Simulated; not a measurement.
Worked calculation: transient enhanced diffusion after implantation: plus-n interstitials, dissolving clusters and loss to the surface. Computed by a small Python program that keeps every step. Command: `OMP_NUM_THREADS=1 python calculate.py 3029358 3029359 out.jsonl ted walk`. One thread of a shared host (Intel(R) Xeon(R) Processor @ 2.30GHz), about 0.01 s of CPU time with the checks. Intermediate numbers are printed to about 6 digits and carried at full precision; extremes and crossings named in words are read from the listed rows.

The implant leaves n Q interstitials in clusters at depth R_p. While clusters last they hold the free interstitials at a supersaturation S = C_I/C_I*; interstitials drain to the surface, and the part f_I of the dopant diffusion that uses interstitials speeds up in proportion to S.

Inputs (values chosen for the exercise, modelled on boron in silicon):

| quantity | value | unit |
|---|---|---|
| dopant prefactor D0 | 0.887 | cm^2/s |
| dopant activation energy E | 3.49 | eV |
| interstitial share f_I of the diffusion | 0.95 | - |
| prefactor of D_I C_I* | 1e+26 | 1/(cm s) |
| activation energy of D_I C_I* | 4.92 | eV |
| prefactor S0 of the supersaturation | 9.4e-05 | - |
| energy E_S of the supersaturation | 1.47 | eV |
| implant dose Q | 6.9e+13 | 1/cm^2 |
| interstitials kept per ion n | 2 | - |
| depth of the damage R_p | 14 | nm |
| surface recombination length L_s | 3 | nm |
| starting width of the dopant profile sigma_0 | 8.4 | nm |
| anneal (peak) temperature T | 800 | C |
| ramp rate | 400 | C/s |

Anneal: spike.

Constants: k_B = 8.617333262e-05 eV/K.

## Rates at the anneal temperature

D* = D0 exp(-E/(k_B T)); D_I C_I* = P0 exp(-E_I/(k_B T)); S = 1 + S0 exp(E_S/(k_B T)); flux to the surface J = D_I C_I* (S - 1)/(R_p + L_s); D/D* = f_I S + (1 - f_I)/S, taking vacancies as depleted to 1/S. 1 nm = 1e-7 cm. Temperatures in kelvin are T(C) + 273.15.

equilibrium diffusivity D* = 3.61426e-17 cm^2/s

D_I C_I* = 784.263 1/(cm s)

supersaturation S = 753.683

flux J = 3.47236e+11 1/(cm^2 s)

enhancement D/D* = 715.999

## Duration and total effect at this temperature

The clusters last tau = n Q/J. If they dissolve fully at this T, the extra budget is (D/D* - 1) D* tau.

duration tau = 397.424 s

extra budget if complete = 1.02702e-11 cm^2

For f_I S well above 1 this is f_I n Q (R_p + L_s) D*/(D_I C_I*) = 1.03e-11 cm^2, which does not depend on S.

## The anneal

Spike: T rises from 600 C to the peak at the ramp rate and falls back at a third of that rate, without hold. Trapezoid rule with 4000 equal temperature steps each way. Integrate dN/dt = -J while N > 0 from N = n Q, and d(Dt)/dt = D* (D/D*) while N > 0, D* afterwards; sigma^2 = sigma_0^2 + 2 (Dt).

budget (Dt) with the transient = 1.16267e-14 cm^2

budget without it = 9.77093e-18 cm^2

share of interstitials left = 0.999312

final width sigma = 8.53729 nm

width without the transient = 8.40012 nm

100 % of the interstitials remain and will act in later steps. The budget is 1190 times the equilibrium one. Caution: a constant S is a simplification: real clusters ripen, so S falls during the anneal; extrinsic diffusion, dopant clustering and the effect of the surface on the dopant profile are ignored.

## Complete anneals at different temperatures

Each row is isothermal and lasts just tau = n Q/J; total budget D* (D/D*) tau, equilibrium part D* tau; sigma^2 = sigma_0^2 + 2 (Dt).

Removing all clusters:

| T (C) | S | tau (s) | total budget (cm^2) | equilibrium part (cm^2) | sigma (nm) |
|---|---|---|---|---|---|
| 700 | 3855.85 | 1.83723e+04 | 5.03286e-11 | 1.37395e-14 | 100.679 |
| 750 | 1637.73 | 2.46053e+03 | 2.18806e-11 | 1.40635e-14 | 66.683 |
| 800 | 753.68 | 3.97424e+02 | 1.02846e-11 | 1.43639e-14 | 46.125 |
| 850 | 371.92 | 7.55053e+01 | 5.17386e-12 | 1.46432e-14 | 33.247 |
| 900 | 195.16 | 1.65265e+01 | 2.76310e-12 | 1.49034e-14 | 24.964 |
| 950 | 108.15 | 4.09571e+00 | 1.55625e-12 | 1.51464e-14 | 19.540 |
| 1000 | 62.96 | 1.13256e+00 | 9.19612e-13 | 1.53739e-14 | 15.953 |
| 1050 | 38.35 | 3.45135e-01 | 5.67843e-13 | 1.55872e-14 | 13.569 |
| 1100 | 24.35 | 1.14683e-01 | 3.65303e-13 | 1.57875e-14 | 11.984 |

tau falls by a factor 160000 from the first row to the last, with an activation energy near E_I - E_S = 3.45 eV. The total budget goes from 5.03e-11 to 3.65e-13 cm^2: a hotter anneal gives less diffusion, as D*/(D_I C_I*) falls with an energy E_I - E = 1.43 eV. This is why damage is removed hot and fast.

Checks made by the program: equilibrium budget against adaptive quadrature (relative difference 3e-07).
